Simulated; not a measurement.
Changing the HCl per H2 in the feed y_h: gas equilibrium in the Si-H-Cl system over solid silicon: deposition, etching and selectivity. Computed by a small Python program. Command: `OMP_NUM_THREADS=1 python calculate.py 3014082 3014083 out.jsonl sicl sweep`. One thread of a shared host (Intel(R) Xeon(R) Processor @ 2.30GHz), about 0.3 s of CPU time with the checks.

Ideal gas over pure silicon; species H2, HCl, SiCl4, SiHCl3, SiH2Cl2, SiCl2; Cl2 and SiH4 are negligible. Pressures in bar.

Inputs (values chosen for the exercise, modelled on the Si-H-Cl system): temperature T = 1160 K; pressure p = 0.1 bar; source per H2 in the feed y_s = 0.033; start: log10 p(HCl)/bar = -2; largest number of steps = 60.

Silicon source: SiCl4.

dH of formation from Si, H2, Cl2 (kJ/mol): HCl -94.72, SiCl4 -657.3, SiHCl3 -500, SiH2Cl2 -323.8, SiCl2 -170

dS of formation (J/(mol K)): HCl 6.01, SiCl4 -125, SiHCl3 -104, SiH2Cl2 -89.6, SiCl2 36

Constants: R = 8.314462618 J/(mol K).

Method:
- Per H2: Cl = 4 y_s + y_h, H = 2 + y_h, Si = y_s. Cl/H is conserved; Si/Cl is not.
- K_i = exp[-(dH_i - T dS_i)/(R T)]. Eliminating Cl2 with HCl, a species SiH_a Cl_c has p = K_i K_HCl^(-c) p(HCl)^c p(H2)^((a - c)/2) =: Q_i p(HCl)^c p(H2)^((a - c)/2).
- Two unknowns: for a trial p(HCl), p(H2) follows from the sum of pressures = p; the residual is r = log10[(sum c p)/(2 p(H2) + sum a p)] - log10(Cl/H), the sums running over all species with c chlorine and a hydrogen atoms, HCl included.
- Newton steps in log10 p(HCl) with a backward difference of 1e-6; where no p(H2) fits (a dash) the trial is lowered by 0.5 and later steps stay below it, by halving; the larger root for p(H2) is taken; stop at |r| < 1e-10.
- (Si/Cl) in equilibrium = sum of silicon species/(sum c p). Yield = 1 - (Si/Cl)eq/(Si/Cl)feed: positive for deposition, negative for etching. The feed is at the boundary when y_s/(Cl per H2) equals the equilibrium ratio.

One run for each value:
```
HCl per H2 in the feed y_h  equilibrium yield  Si/Cl in equilibrium  Si/Cl in the feed  share of chlorine as HCl
0.0066                             7.9824e-02               0.21909            0.23810                   0.28109
0.0110                             4.5362e-02               0.22030            0.23077                   0.27595
0.0170                            -1.6997e-03               0.22185            0.22148                   0.26933
0.0280                            -8.8158e-02               0.22443            0.20625                   0.25822
0.0440                            -2.1426e-01               0.22767            0.18750                   0.24406
0.0720                            -4.3567e-01               0.23224            0.16176                   0.22367
0.1200                            -8.1665e-01               0.23789            0.13095                   0.19756
0.1900                            -1.3740e+00               0.24329            0.10248                   0.17144
0.3000                            -2.2514e+00               0.24837            0.07639                   0.14536
```

Describe and explain the trends.

Over the rows, equilibrium yield falls from 0.0798 to -2.25; Si/Cl in equilibrium rises from 0.219 to 0.248 (exponent d ln y / d ln x 0.011 between the first rows and 0.045 between the last); Si/Cl in the feed falls from 0.238 to 0.0764 (exponent d ln y / d ln x -0.061 between the first rows and -0.64 between the last). Added HCl lowers Si/Cl of the feed, which meets that of the equilibrium between y_h = 0.011 and 0.017, the boundary between growth and etching.
